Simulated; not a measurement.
Inside a calculation. Model: low-temperature mobility of a two-dimensional electron gas with static screening. Computed by a small Python program that keeps every step. Command: `OMP_NUM_THREADS=1 python calculate.py 3016077 3016078 out.jsonl twodeg walk`. One thread of a shared host (Intel(R) Xeon(R) Processor @ 2.30GHz), about 0.01 s of CPU time with the checks. Intermediate numbers are printed to about 6 digits and carried at full precision; extremes and crossings named in words are read from the listed rows.

One subband is filled, the gas is degenerate and scatters at the Fermi circle; one permittivity serves on both sides of the interface. All formulas are in SI units, masses times m_0. Piezoelectric and polar phonons are left out, and n_s is taken as set by a gate, independent of N_i.

Inputs (values chosen for the exercise, modelled on a GaAs heterojunction):

| quantity | value | unit |
|---|---|---|
| in-plane mass m | 0.0687 | m_0 |
| mass across the layer m_z | 0.0694 | m_0 |
| permittivity eps | 12.9 | - |
| valley degeneracy g_v | 1 | - |
| sheet density n_s | 4.5e+12 | 1/cm^2 |
| depletion charge N_d | 3e+10 | 1/cm^2 |
| roughness height Delta | 0.56 | nm |
| correlation length Lambda | 2 | nm |
| remote charge density N_i | 1.1e+11 | 1/cm^2 |
| distance d of the charges from the interface | 37 | nm |
| density rho | 5320 | kg/m^3 |
| sound velocity v_l | 5140 | m/s |
| deformation potential D_A | 11 | eV |
| temperature T | 40 | K |

Wave function: Fang-Howard. Roughness spectrum: exponential.

Constants: m_0 = 9.1093837015e-31 kg; e = 1.602176634e-19 C; eps_0 = 8.8541878128e-12 F/m; hbar = 1.054571817e-34 J s; k_B = 1.380649e-23 J/K.

## Fermi circle, screening and layer thickness

k_F = sqrt(2 pi n_s/g_v); E_F = hbar^2 k_F^2/(2 m); q_TF = g_v m e^2/(2 pi eps eps_0 hbar^2); Fang-Howard parameter b = [12 m_z e^2 (N_d + 11 n_s/32)/(eps eps_0 hbar^2)]^(1/3), mean depth 3/b; effective field F = e (N_d + n_s/2)/(eps eps_0).

k_F = 0.531736 1/nm

E_F = 156.805 meV

q_TF = 0.201278 1/nm

b = 0.622949 1/nm

mean depth = 4.81581 nm

effective field F = 0.319821 MV/cm

q_TF/(2 k_F) = 0.19: screening is weak for back-scattering. Caution: E_F exceeds 100 meV in a band of small mass, where non-parabolicity and upper valleys, left out here, matter. Caution: E_F exceeds 1.1 (hbar^2 e^2 F^2/2 m_z)^(1/3), of the order of the first subband spacing (1.75 times that in a triangular well, less with self-consistent band bending), so a second subband may fill.

## The integrands at a few angles

Form factors with u = q/b: screening G(q) = [1 + 9u/8 + 3u^2/8]/(1 + u)^3, remote charge P(q) = exp(-q d)/(1 + u)^3. Dielectric function eps(q) = 1 + q_TF G(q)/q, with q = 2 k_F sin(theta/2). Roughness: <|U|^2> = (e F)^2 S(q), S = pi Delta^2 Lambda^2/(1 + q^2 Lambda^2/2)^(3/2). Remote charges: <|U|^2> = N_i [e^2 P(q)/(2 eps eps_0 q)]^2. The last two columns are (m/(pi hbar^3)) <|U|^2>/eps(q)^2.

Integrands (1e9/(s rad)):

| theta (degrees) | q (1/nm) | G | eps(q) | roughness | remote charges |
|---|---|---|---|---|---|
| 5 | 0.04639 | 0.875374 | 4.79825 | 75.844 | 9.99596e+01 |
| 15 | 0.13881 | 0.694173 | 2.00656 | 412.430 | 3.14586e-02 |
| 30 | 0.27525 | 0.523869 | 1.38309 | 743.500 | 2.58394e-07 |
| 60 | 0.53174 | 0.350714 | 1.13276 | 699.264 | 1.30679e-16 |
| 90 | 0.75199 | 0.270133 | 1.07230 | 491.343 | 2.13537e-24 |
| 135 | 0.98252 | 0.216570 | 1.04437 | 321.164 | 2.02976e-32 |
| 180 | 1.06347 | 0.202291 | 1.03829 | 276.718 | 3.26546e-35 |

## Interface roughness

1/tau_t = (m/(pi hbar^3)) int_0^pi (1 - cos theta) <|U|^2>/eps(q)^2 dtheta; the quantum rate 1/tau_q drops the factor (1 - cos theta); 200 Gauss-Legendre points in s with theta = pi s^2, s from 0 to 1; mu = e tau_t/m.

tau_t, roughness = 0.827875 ps

tau_q, roughness = 0.689850 ps

roughness mobility = 21194.8 cm^2/(V s)

tau_t/tau_q, roughness = 1.20008

k_F Lambda = 1.06.

## Remote charges

The formulas are those given above.

tau_t, charges = 17348.9 ps

tau_q, charges = 7.99795 ps

remote-charge mobility = 4.44158e+08 cm^2/(V s)

tau_t/tau_q, charges = 2169.17

With D = d + 3/b = 41.8 nm, k_F D = 22.23 and q_TF D = 8.42. When both are large, only small angles survive the factor exp(-2 q D) and tau_t/tau_q tends to (2 k_F D)^2, here 1980, close to the computed ratio.

## Acoustic phonons

Unscreened deformation potential in equipartition: 1/tau = m D_A^2 k_B T I/(rho v_l^2 hbar^3), I = int |psi|^4 dz = 3 b/16 for the Fang-Howard function (used for both wave-function options); mu = e tau/m. Bloch-Grueneisen temperature T_BG = 2 hbar v_l k_F/k_B.

acoustic mobility = 336575 cm^2/(V s)

T_BG = 41.7525 K

Caution: T is below the Bloch-Grueneisen temperature T_BG, so equipartition fails: the acoustic mobility is only a lower bound and the acoustic share of 1/mu is overstated.

## All together

At the Fermi circle the rates add, so 1/mu is the sum; sheet resistance 1/(n_s e mu); mean free path hbar k_F mu/e; the quantum time adds the rates 1/tau_q, with the isotropic acoustic rate e/(m mu).

Mobilities:

| process | mu (cm^2/(V s)) | share of 1/mu (%) |
|---|---|---|
| roughness | 21194.8 | 94.0716 |
| remote charges | 4.44158e+08 | 0.00448901 |
| acoustic phonons | 336575 | 5.92387 |

mobility mu = 19938.3 cm^2/(V s)

sheet resistance = 69.5647 ohm

mean free path = 697.831 nm

Dingle ratio tau_t/tau_q = 1.28555

The largest single share of 1/mu (94 %) belongs to roughness: the field presses the gas against the interface, and the rate goes as F^2. The Dingle ratio of 1.29 marks mostly large-angle scattering.

Checks made by the program: angular integral against adaptive quadrature (relative difference below 1e-10).
